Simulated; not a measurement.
Changing the HCl per H2 in the feed y_h: gas equilibrium in the Si-H-Cl system over solid silicon: deposition, etching and selectivity. Computed by a small Python program. Command: `OMP_NUM_THREADS=1 python calculate.py 3002018 3002019 out.jsonl sicl sweep`. One thread of a shared host (Intel(R) Xeon(R) Processor @ 2.30GHz), about 0.3 s of CPU time with the checks.

Ideal gas over pure silicon; species H2, HCl, SiCl4, SiHCl3, SiH2Cl2, SiCl2; Cl2 and SiH4 are negligible. Pressures in bar.

Inputs (values chosen for the exercise, modelled on the Si-H-Cl system): temperature T = 1100 K; pressure p = 1 bar; source per H2 in the feed y_s = 0.04; start: log10 p(HCl)/bar = -3; largest number of steps = 60.

Silicon source: SiH2Cl2.

dH of formation from Si, H2, Cl2 (kJ/mol): HCl -94.9, SiCl4 -662.6, SiHCl3 -498.9, SiH2Cl2 -326.4, SiCl2 -171.3

dS of formation (J/(mol K)): HCl 6.06, SiCl4 -128, SiHCl3 -101, SiH2Cl2 -94.5, SiCl2 36

Constants: R = 8.314462618 J/(mol K).

Method:
- Per H2: Cl = 2 y_s + y_h, H = 2 + 2 y_s + y_h, Si = y_s. Cl/H is conserved; Si/Cl is not.
- K_i = exp[-(dH_i - T dS_i)/(R T)]. Eliminating Cl2 with HCl, a species SiH_a Cl_c has p = K_i K_HCl^(-c) p(HCl)^c p(H2)^((a - c)/2) =: Q_i p(HCl)^c p(H2)^((a - c)/2).
- Two unknowns: for a trial p(HCl), p(H2) follows from the sum of pressures = p; the residual is r = log10[(sum c p)/(2 p(H2) + sum a p)] - log10(Cl/H), the sums running over all species with c chlorine and a hydrogen atoms, HCl included.
- Newton steps in log10 p(HCl) with a backward difference of 1e-6; where no p(H2) fits (a dash) the trial is lowered by 0.5 and later steps stay below it, by halving; the larger root for p(H2) is taken; stop at |r| < 1e-10.
- (Si/Cl) in equilibrium = sum of silicon species/(sum c p). Yield = 1 - (Si/Cl)eq/(Si/Cl)feed: positive for deposition, negative for etching. The feed is at the boundary when y_s/(Cl per H2) equals the equilibrium ratio.

One run for each value:
```
HCl per H2 in the feed y_h  equilibrium yield  Si/Cl in equilibrium  Si/Cl in the feed  share of chlorine as HCl
0.008                                  0.4115               0.26751            0.45455                   0.14128
0.013                                  0.3756               0.26858            0.43011                   0.13641
0.020                                  0.3253               0.26989            0.40000                   0.13027
0.031                                  0.2462               0.27163            0.36036                   0.12192
0.049                                  0.1169               0.27384            0.31008                   0.11084
0.077                                 -0.0842               0.27624            0.25478                   0.09793
0.120                                 -0.3927               0.27854            0.20000                   0.08419
0.190                                 -0.8937               0.28054            0.14815                   0.07004
0.300                                 -1.6781               0.28190            0.10526                   0.05719
```

Over the rows, equilibrium yield falls from 0.411 to -1.68; Si/Cl in equilibrium rises from 0.268 to 0.282 (exponent d ln y / d ln x 0.0082 between the first rows and 0.011 between the last); Si/Cl in the feed falls from 0.455 to 0.105 (exponent d ln y / d ln x -0.11 between the first rows and -0.75 between the last). Added HCl lowers Si/Cl of the feed, which meets that of the equilibrium between y_h = 0.049 and 0.077, the boundary between growth and etching.

Caution (all rows): at this temperature surface kinetics limit the rate, and the equilibrium yield only bounds the size of the real one.
